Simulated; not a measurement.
Changing the HCl per H2 in the feed y_h: gas equilibrium in the Si-H-Cl system over solid silicon: deposition, etching and selectivity. Computed by a small Python program. Command: `OMP_NUM_THREADS=1 python calculate.py 3019053 3019054 out.jsonl sicl sweep`. One thread of a shared host (Intel(R) Xeon(R) Processor @ 2.30GHz), about 0.2 s of CPU time with the checks.

Ideal gas over pure silicon; species H2, HCl, SiCl4, SiHCl3, SiH2Cl2, SiCl2; Cl2 and SiH4 are negligible. Pressures in bar.

Inputs (values chosen for the exercise, modelled on the Si-H-Cl system): temperature T = 1510 K; pressure p = 0.3 bar; source per H2 in the feed y_s = 0.016; start: log10 p(HCl)/bar = -1.5; largest number of steps = 60.

Silicon source: SiH2Cl2.

dH of formation from Si, H2, Cl2 (kJ/mol): HCl -94.35, SiCl4 -660.4, SiHCl3 -498.1, SiH2Cl2 -326.4, SiCl2 -170.2

dS of formation (J/(mol K)): HCl 5.96, SiCl4 -129, SiHCl3 -103, SiH2Cl2 -89.8, SiCl2 35.1

Constants: R = 8.314462618 J/(mol K).

Method:
- Per H2: Cl = 2 y_s + y_h, H = 2 + 2 y_s + y_h, Si = y_s. Cl/H is conserved; Si/Cl is not.
- K_i = exp[-(dH_i - T dS_i)/(R T)]. Eliminating Cl2 with HCl, a species SiH_a Cl_c has p = K_i K_HCl^(-c) p(HCl)^c p(H2)^((a - c)/2) =: Q_i p(HCl)^c p(H2)^((a - c)/2).
- Two unknowns: for a trial p(HCl), p(H2) follows from the sum of pressures = p; the residual is r = log10[(sum c p)/(2 p(H2) + sum a p)] - log10(Cl/H), the sums running over all species with c chlorine and a hydrogen atoms, HCl included.
- Newton steps in log10 p(HCl) with a backward difference of 1e-6; where no p(H2) fits (a dash) the trial is lowered by 0.5 and later steps stay below it, by halving; the larger root for p(H2) is taken; stop at |r| < 1e-10.
- (Si/Cl) in equilibrium = sum of silicon species/(sum c p). Yield = 1 - (Si/Cl)eq/(Si/Cl)feed: positive for deposition, negative for etching. The feed is at the boundary when y_s/(Cl per H2) equals the equilibrium ratio.

One run for each value:
```
HCl per H2 in the feed y_h  equilibrium yield  Si/Cl in equilibrium  Si/Cl in the feed  share of chlorine as HCl
0.0032                                  0.799                0.0914             0.4545                    0.8140
0.0056                                  0.775                0.0956             0.4255                    0.8051
0.0100                                  0.730                0.1030             0.3810                    0.7896
0.0180                                  0.640                0.1153             0.3200                    0.7637
0.0310                                  0.478                0.1325             0.2540                    0.7269
0.0550                                  0.142                0.1578             0.1839                    0.6715
0.0960                                 -0.509                0.1886             0.1250                    0.6015
0.1700                                 -1.820                0.2234             0.0792                    0.5178
0.3000                                 -4.313                0.2560             0.0482                    0.4319
```

Over the rows, equilibrium yield falls from 0.799 to -4.31; Si/Cl in equilibrium rises from 0.0914 to 0.256 (exponent d ln y / d ln x 0.081 between the first rows and 0.24 between the last); Si/Cl in the feed falls from 0.455 to 0.0482 (exponent d ln y / d ln x -0.12 between the first rows and -0.87 between the last). Added HCl lowers Si/Cl of the feed, which meets that of the equilibrium between y_h = 0.055 and 0.096, the boundary between growth and etching.
